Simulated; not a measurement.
Inputs raised by 5 %, one at a time: Schottky barrier with interface states (Cowley-Sze model), image lowering and contact resistance. Computed by a small Python program. Command: `OMP_NUM_THREADS=1 python calculate.py 3027499 3027500 out.jsonl pinning sens`. One thread of a shared host (Intel(R) Xeon(R) Processor @ 2.30GHz), about 0.02 s of CPU time with the checks.

An n-type semiconductor under a metal. The barrier lies between the Schottky-Mott limit phi_M - chi and the Bardeen limit E_g - E_n, E_n being the neutrality level of the interface states; the space-charge term of the full Cowley-Sze expression is left out.

Inputs (values chosen for the exercise, with gap, mass and screening modelled on GaAs):
```
quantity                                       value         unit
gap E_g                                         1.41           eV
electron affinity chi                           4.04           eV
metal work function phi_M                       4.45           eV
neutrality level E_n above the valence band    0.828           eV
interface-state density D                    1.3e+13  cm^-2 eV^-1
dipole layer thickness delta                    0.19           nm
dipole layer constant eps_i                        2            -
dielectric constant eps_s                       12.5            -
electron mass m_e                             0.0665          m_0
valleys M_c                                        1            -
donor density N                                4e+19        cm^-3
temperature T                                    425            K
reverse bias V_r                                 1.6            V
```

Pinning factor from: interface states.

Constants: e = 1.602176634e-19 C; eps_0 = 8.8541878128e-12 F/m; k_B = 8.617333262e-05 eV/K; m_0 = 9.1093837015e-31 kg; k_B = 1.380649e-23 J/K; h = 6.62607015e-34 J s; hbar = 1.054571817e-34 J s.

Method:
- S = 1/(1 + e^2 D delta/(eps_i eps_0)); for D per eV, e^2 D is the number e x D in SI units, with 1 cm^-2 = 1e4 m^-2.
- phi_B = S (phi_M - chi) + (1 - S)(E_g - E_n); the hole barrier is E_g - phi_B.
- N_c = 2 M_c (2 pi m_e k_B T/h^2)^(3/2); xi = E_c - E_F solves N = N_c F_1/2(-xi/k_B T) (bisection; full ionisation).
- F_1/2(eta) = (2/sqrt(pi)) int_0^infinity sqrt(x)/(1 + exp(x - eta)) dx, by the trapezoid rule in t = sqrt(x) with step 0.02 up to t = 12 (for eta < -12 by exp(eta) - exp(2 eta)/2^(3/2)).
- V_bi = phi_B - xi; W = sqrt(2 eps_s eps_0 (V_bi + V_r - k_B T/e)/(e N)); field at the metal E_m = e N W/(eps_s eps_0); image lowering sqrt(e E_m/(4 pi eps_s eps_0)).
- A* = 4 pi e m_e M_c k_B^2/h^3 (a simple valley count); J_s = A* T^2 exp(-phi/k_B T).
- J_0 uses phi_B; the reverse current uses phi_B less the image lowering, times 1 - exp(-V_r/k_B T).
- E_00 = (e hbar/2) sqrt(N/(m_e eps_s eps_0)), E_0 = E_00 coth(E_00/k_B T); scaling form of the contact resistivity rho_c = (k_B/(e A* T)) exp(phi_B/E_0), which is the thermionic result when E_00 << k_B T and keeps only the leading exponential of tunnelling when E_00 >> k_B T; image lowering is left out of it.

Runs:
```
input moved                                         from        to  J_0 (A/cm^2)  contact resistivity rho_c (ohm cm^2)  depletion width W (nm)  image lowering (eV)
base run                                               -         -     8.413e+00                             7.766e-07                   9.557               0.2525
metal work function phi_M (eV)                      4.45    4.6725     5.867e-02                             3.180e-06                   9.880               0.2567
electron affinity chi (eV)                          4.04     4.242     7.635e+02                             2.160e-07                   9.254               0.2484
neutrality level E_n above the valence band (eV)   0.828    0.8694     1.034e+01                             7.324e-07                   9.543               0.2523
donor density N (cm^-3)                            4e+19   4.2e+19     8.413e+00                             7.158e-07                   9.364               0.2561
temperature T (K)                                    425    446.25     1.647e+01                             7.379e-07                   9.553               0.2524
electron mass m_e (m_0)                           0.0665  0.069825     8.834e+00                             8.039e-07                   9.502               0.2518
dielectric constant eps_s                           12.5    13.125     8.413e+00                             8.441e-07                   9.793               0.2434
```

Exponents ln(y'/y) / ln(x'/x):
```
input                                             J_0  contact resistivity rho_c  depletion width W  image lowering
metal work function phi_M                    -101.775                     28.890              0.682           0.341
electron affinity chi                          92.398                    -26.228             -0.661          -0.330
neutrality level E_n above the valence band     4.232                     -1.201             -0.029          -0.015
donor density N                                 0.000                     -1.671             -0.418           0.291
temperature T                                  13.763                     -1.049             -0.008          -0.004
electron mass m_e                               1.000                      0.708             -0.119          -0.060
dielectric constant eps_s                       0.000                      1.708              0.500          -0.750
```

To which inputs is each result most sensitive?

Among the inputs moved here: J_0 answers most in size to metal work function phi_M (exponent -101.775), next to electron affinity chi (+92.398); its exponent is below 0.0005 for donor density N, dielectric constant eps_s. Contact resistivity rho_c answers most in size to metal work function phi_M (exponent +28.890), next to electron affinity chi (-26.228). Depletion width W answers most in size to metal work function phi_M (exponent +0.682), next to electron affinity chi (-0.661). Image lowering answers most in size to dielectric constant eps_s (exponent -0.750), next to metal work function phi_M (+0.341).

Caution (all rows): the field is near or above breakdown for such a gap, so avalanche or tunnelling current would take over. Caution (all rows): the image lowering is a large part of the barrier, so these depletion and emission formulas are rough. Caution (all rows): the field is near breakdown. Caution (all rows): the semiconductor is degenerate: the k_B T/e term in W and the parabolic band are then rough. Caution (all rows): E_00 = (e hbar/2) sqrt(N/(m_e eps_s eps_0)) is above 0.3 k_B T, so tunnelling through the barrier adds to the thermionic currents, most of all under reverse bias. Caution (all rows): outside the thermionic regime the prefactor of rho_c is only an order-of-magnitude estimate.
